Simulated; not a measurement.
What moves the results: finite square well with mass mismatch (envelope functions). A value that a table varies takes the place of the one given here.

A square well of width L and depth V0, mass mw inside and mb outside, energies from the bottom of the well, c = hbar^2/2m0. k = sqrt(mw E/c), kappa = sqrt(mb (V0 - E)/c). psi and psi'/m are continuous at the walls (BenDaniel-Duke), so level n solves k L + 2 atan[(k/mw)/(kappa/mb)] = n pi.

Non-parabolic bands: mw is replaced by mw (1 + alpha_w E) and mb by mb (1 - alpha_b (V0 - E)), in k, kappa and the matching condition alike.

Constants: hbar^2/2m0 = 3.80998211 eV angstrom^2.

Values chosen for the exercise (near those of a GaAs well in AlAs, Gamma valley only: the X edge of AlAs, about 0.2 eV up, is left out; shifted at random, so the results belong to these values and not to a real crystal):
- V0 = 1.055 eV (barrier height)
- mw = 0.0656 m0 (mass in the well)
- mb = 0.147 m0 (mass in the barrier)
- Ls = (12, 17, 26, 39, 59, 89, 133) angstrom (widths)
- L = 34 angstrom (well width)
- alpha_w = 0.57 1/eV (non-parabolicity in the well)
- alpha_b = 0.29 1/eV (non-parabolicity in the barrier)

## Width of the well

Levels against L, beside the infinite well E1(hard) = c (pi/L)^2/mw; Pb is the probability of level 1 in the barriers; a dash marks an unbound level.

Levels:

| L (angstrom) | bound levels | E1 (eV) | E2 (eV) | E1(hard) (eV) | Pb |
|---|---|---|---|---|---|
| 12 | 1 | 0.5396 | - | 3.9807 | 0.316 |
| 17 | 1 | 0.4010 | - | 1.9834 | 0.201 |
| 26 | 2 | 0.2576 | 1.0086 | 0.8480 | 0.105 |
| 39 | 2 | 0.1565 | 0.6472 | 0.3769 | 0.051 |
| 59 | 3 | 0.0878 | 0.3592 | 0.1647 | 0.022 |
| 89 | 4 | 0.0465 | 0.1881 | 0.0724 | 0.009 |
| 133 | 6 | 0.0238 | 0.0957 | 0.0324 | 0.003 |

How do the results move?

The infinite well overestimates E1 by a factor 7.38 at 12 angstrom and 1.36 at 133 angstrom. The local exponent d ln E1/d ln L goes from -0.85 (first two rows) to -1.67 (last two), towards the -2 of hard walls, as Pb falls from 0.316 to 0.003. E2 - E1 is largest at 26 angstrom of the widths listed. Non-parabolicity, which grows with the level, already counts at a few tenths of an eV, and levels above about 0.5 eV lie beyond a parabolic band.

## Levels of description

The same well five ways. mb = mw: the barrier takes the mass of the well. psi' continuous: kappa holds mb but the condition drops the masses, k L + 2 atan(k/kappa) = n pi. The last column is measured against BenDaniel-Duke.

Levels (eV):

| model | E1 | E2 | E3 | E1 - E1(BDD) (meV) |
|---|---|---|---|---|
| infinite walls | 0.4959 | 1.9834 | 4.4628 | 309.1 |
| mb = mw | 0.2344 | 0.8378 | - | 47.7 |
| BenDaniel-Duke | 0.1867 | 0.7697 | - | 0.0 |
| psi' continuous | 0.2829 | 0.9036 | - | 96.2 |
| non-parabolic | 0.1956 | 0.6658 | - | 8.8 |

What can be read from the table?

Hard walls put E1 309.1 meV too high. Ignoring the mass step moves it by +47.7 meV and the wrong matching by +96.2 meV: with mb/mw = 2.24, continuity of psi'/m lets the slope outside be 2.24 times the slope inside, which acts like a softer wall. Non-parabolicity shifts E1 by +8.8 meV, the balance of a heavier mass in the well, which lowers it, and a lighter mass deep in the barrier, which hardens the wall. Among the finite wells the largest departure in E1 is that of the model 'psi' continuous'.

## What each parameter does

Parabolic bands. Pb is the probability of level 1 in the barriers, (A^2/kappa)/(A^2/kappa + L/2 + sin(kL)/(2k)) with A = cos(kL/2). Each row changes one parameter from the base and keeps the others.

Results:

| case | E1 (eV) | bound levels | Pb | V0 - E1 (eV) |
|---|---|---|---|---|
| base | 0.1867 | 2 | 0.0657 | 0.8683 |
| L = 37 angstrom | 0.1677 | 2 | 0.0562 | 0.8873 |
| V0 = 0.897 eV | 0.1756 | 2 | 0.0761 | 0.7214 |
| mw = 0.0722 m0 | 0.1808 | 2 | 0.0611 | 0.8742 |
| mb = 0.1176 m0 | 0.1996 | 2 | 0.0683 | 0.8554 |

What does this show?

The largest shifts from the base row, up to three for each result and ties (the steps differ in size, so this ranks the rows, not the parameters). E1 (eV): L -0.0191, mb +0.0129, V0 -0.0112. bound levels: unchanged at the printed digits by L, V0, mw and mb. Pb: V0 +0.0104, L -0.0095, mw -0.0046. V0 - E1 (eV): V0 -0.1468, L +0.0191, mb -0.0129.

A small program; command `OMP_NUM_THREADS=1 python calculate.py 1282392 1282393 out.jsonl`; about 0.01 s on one thread of a shared Intel(R) Xeon(R) Processor @ 2.30GHz.
